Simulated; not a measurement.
Inside a calculation. Model: transient enhanced diffusion after implantation: plus-n interstitials, dissolving clusters and loss to the surface. Computed by a small Python program that keeps every step. Command: `OMP_NUM_THREADS=1 python calculate.py 3025031 3025032 out.jsonl ted walk`. One thread of a shared host (Intel(R) Xeon(R) Processor @ 2.30GHz), about 0.01 s of CPU time with the checks. Intermediate numbers are printed to about 6 digits and carried at full precision; extremes and crossings named in words are read from the listed rows.

The implant leaves n Q interstitials in clusters at depth R_p. While clusters last they hold the free interstitials at a supersaturation S = C_I/C_I*; interstitials drain to the surface, and the part f_I of the dopant diffusion that uses interstitials speeds up in proportion to S.

Inputs (values chosen for the exercise, modelled on phosphorus in silicon):
```
quantity,value,unit
dopant prefactor D0,4.6,cm^2/s
dopant activation energy E,3.66,eV
interstitial share f_I of the diffusion,1,-
prefactor of D_I C_I*,1.1e+26,1/(cm s)
activation energy of D_I C_I*,4.94,eV
prefactor S0 of the supersaturation,7.1e-05,-
energy E_S of the supersaturation,1.53,eV
implant dose Q,1e+13,1/cm^2
interstitials kept per ion n,2,-
depth of the damage R_p,120,nm
surface recombination length L_s,11,nm
starting width of the dopant profile sigma_0,11,nm
anneal (peak) temperature T,850,C
hold time t,160,s
```

Anneal: isothermal.

Constants: k_B = 8.617333262e-05 eV/K.

## Rates at the anneal temperature

D* = D0 exp(-E/(k_B T)); D_I C_I* = P0 exp(-E_I/(k_B T)); S = 1 + S0 exp(E_S/(k_B T)); flux to the surface J = D_I C_I* (S - 1)/(R_p + L_s); D/D* = f_I S + (1 - f_I)/S, taking vacancies as depleted to 1/S. 1 nm = 1e-7 cm. Temperatures in kelvin are T(C) + 273.15.

equilibrium diffusivity D* = 1.73649e-16 cm^2/s

D_I C_I* = 7494.02 1/(cm s)

supersaturation S = 521.771

flux J = 2.97913e+11 1/(cm^2 s)

enhancement D/D* = 521.771

## Duration and total effect at this temperature

The clusters last tau = n Q/J. If they dissolve fully at this T, the extra budget is (D/D* - 1) D* tau.

duration tau = 67.1336 s

extra budget if complete = 6.07098e-12 cm^2

For f_I S well above 1 this is f_I n Q (R_p + L_s) D*/(D_I C_I*) = 6.07e-12 cm^2, which does not depend on S.

## The anneal

Isothermal: T is constant for the time t. Integrate dN/dt = -J while N > 0 from N = n Q, and d(Dt)/dt = D* (D/D*) while N > 0, D* afterwards; sigma^2 = sigma_0^2 + 2 (Dt).

budget (Dt) with the transient = 6.09877e-12 cm^2

budget without it = 2.77839e-14 cm^2

share of interstitials left = 0

final width sigma = 36.6163 nm

width without the transient = 11.2497 nm

The clusters are gone before the end. The budget is 220 times the equilibrium one. Caution: a constant S is a simplification: real clusters ripen, so S falls during the anneal; extrinsic diffusion, dopant clustering and the effect of the surface on the dopant profile are ignored.

## Complete anneals at different temperatures

Each row is isothermal and lasts just tau = n Q/J; total budget D* (D/D*) tau, equilibrium part D* tau; sigma^2 = sigma_0^2 + 2 (Dt).

Removing all clusters:
```
T (C),S,tau (s),total budget (cm^2),equilibrium part (cm^2),sigma (nm)
700,5955.81,1.53271e+04,4.66274e-11,7.82890e-15,97.1930
750,2442.47,2.10111e+03,2.21208e-11,9.05673e-15,67.4178
800,1088.72,3.46621e+02,1.12529e-11,1.03358e-14,48.6988
850,521.77,6.71336e+01,6.08264e-12,1.16577e-14,36.5722
900,266.49,1.49553e+01,3.46815e-12,1.30144e-14,28.5417
950,144.01,3.76674e+00,2.07354e-12,1.43988e-14,23.1453
1000,81.87,1.05724e+00,1.29389e-12,1.58045e-14,19.4879
1050,48.74,3.26650e-01,8.39638e-13,1.72257e-14,16.9979
1100,30.29,1.09936e-01,5.65123e-13,1.86574e-14,15.2979
```

tau falls by a factor 140000 from the first row to the last, with an activation energy near E_I - E_S = 3.41 eV. The total budget goes from 4.66e-11 to 5.65e-13 cm^2: a hotter anneal gives less diffusion, as D*/(D_I C_I*) falls with an energy E_I - E = 1.28 eV. This is why damage is removed hot and fast.

Checks made by the program: budget against direct integration (relative difference below 1e-10).
